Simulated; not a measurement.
Worked calculation: sublimation growth of silicon carbide: vapour species, transport through an inert gas, growth rate and heat balance. Computed by a small Python program that keeps every step. Command: `OMP_NUM_THREADS=1 python calculate.py 3121491 3121492 out.jsonl pvt walk`. One thread of a shared host (Intel(R) Xeon(R) Processor @ 2.30GHz), about 0.01 s of CPU time with the checks. Intermediate numbers are printed to about 6 digits and carried at full precision; extremes and crossings named in words are read from the listed rows.

One-dimensional transport from source to seed; both surfaces are in equilibrium with SiC and carbon. Silicon is in excess in the vapour, so the carbon flux sets the growth. Molar volume of SiC 12.47 cm^3/mol; masses 28.09, 68.18 and 52.11 g/mol for Si, Si2C and SiC2.

Inputs (values chosen for the exercise, of the order of those over SiC in contact with graphite):
```
quantity                             value      unit
A(Si)                                12.79         -
B(Si)                                27450         K
A(Si2C)                              14.87         -
B(Si2C)                              34160         K
A(SiC2)                              15.11         -
B(SiC2)                              34110         K
seed temperature T                    2310         K
source less seed temperature           140         K
gap L                                  1.8        cm
inert gas pressure p                   270        Pa
diffusivity at 273 K and 1e5 Pa       0.13    cm^2/s
temperature exponent of D              1.8         -
sticking coefficient alpha            0.46         -
thermal conductivity of the crystal   0.26  W/(cm K)
heat released per mole of SiC          567    kJ/mol
boule length                           2.9        cm
```

Constants: k_B = 1.380649e-23 J/K; u = 1.6605390666e-27 kg; N_A = 6.02214076e+23 1/mol.

## Vapour at seed and source

log10(p_i/Pa) = A_i - B_i/T. Si/C = (p_Si + 2 p_Si2C + p_SiC2)/(p_Si2C + 2 p_SiC2); the carbon carried is p_Si2C + 2 p_SiC2.

pressures at the seed (Pa): Si 8.07018, Si2C 1.20815, SiC2 2.20682

pressures at the source (Pa): Si 38.5406, Si2C 8.4556, SiC2 15.4011

Si/C in the vapour at the seed = 2.25788

total at the source = 62.3972 Pa

ratio of carbon carried, source over seed = 6.98314

Si is the main species at the seed.

## Transport and growth rate

D = D0 (T_m/273)^n (1e5/p) at the mean temperature T_m. Flux of species i: J_i = (p_source - p_seed)/(R_d + R_i), R_d = k_B T_m L/D, R_i = 2 sqrt(2 pi m_i k_B T_m)/alpha for the two surfaces. Growth rate = (J_Si2C + 2 J_SiC2) V_m/N_A. Excess silicon = (J_Si + 2 J_Si2C + J_SiC2)/(J_Si2C + 2 J_SiC2) - 1.

D = 2373.15 cm^2/s

R_d/R_i for SiC2 = 4.28874

fluxes (1/(cm^2 s)): Si 1.04386e+18, Si2C 2.29561e+17, SiC2 4.29294e+17

growth rate = 0.811161 mm/h

excess silicon per SiC grown = 0.775746

time for the boule at this rate = 35.7512 h

Gas and surfaces share the resistance. These fluxes carry 0.78 silicon atoms per SiC beyond what growth needs; they must escape or react with the walls, and the source is left rich in carbon.

## Self-heating of the growth face

The heat of growth q = rate x heat/V_m must flow back through the boule and raises its face by q h/k. With the back of the boule held at T, the face sits at T + x where x = q(T + x, dT - x) h/k; other heat flows are left out.

heat of growth at the first rate = 1.02452 W/cm^2

rise of the face x = 11.1040 K

rate with self-heating = 0.788211 mm/h

loss of rate = 2.82921 %

## Pressure as the throttle

The formulas are those given above.

Against the inert gas pressure:
```
p (Pa)   D (cm^2/s)  R_d/R_i for SiC2  rate (mm/h)
10      6.40751e+04       1.58842e-01  3.63465e+00
30      2.13584e+04       4.76527e-01  2.86626e+00
100     6.40751e+03       1.58842e+00  1.64799e+00
300     2.13584e+03       4.76527e+00  7.44459e-01
1000    6.40751e+02       1.58842e+01  2.55077e-01
3000    2.13584e+02       4.76527e+01  8.86260e-02
10000   6.40751e+01       1.58842e+02  2.69878e-02
30000   2.13584e+01       4.76527e+02  9.03479e-03
80000   8.00938e+00       1.27074e+03  3.39262e-03
```

The exponent d ln(rate)/d ln p is -0.22 between the first rows and -1.00 between the last; R_d equals R_i at p = 63 Pa. At 8e4 Pa the rate is 0.013 of that at 1000 Pa, which is why a high pressure can hold growth back during heat-up. Rows with p below a few times 62 Pa, the vapour pressure of the source, are outside the dilute model.

Checks made by the program: small-dT limit of the rate against the derivative of the pressures (relative difference 7e-06).
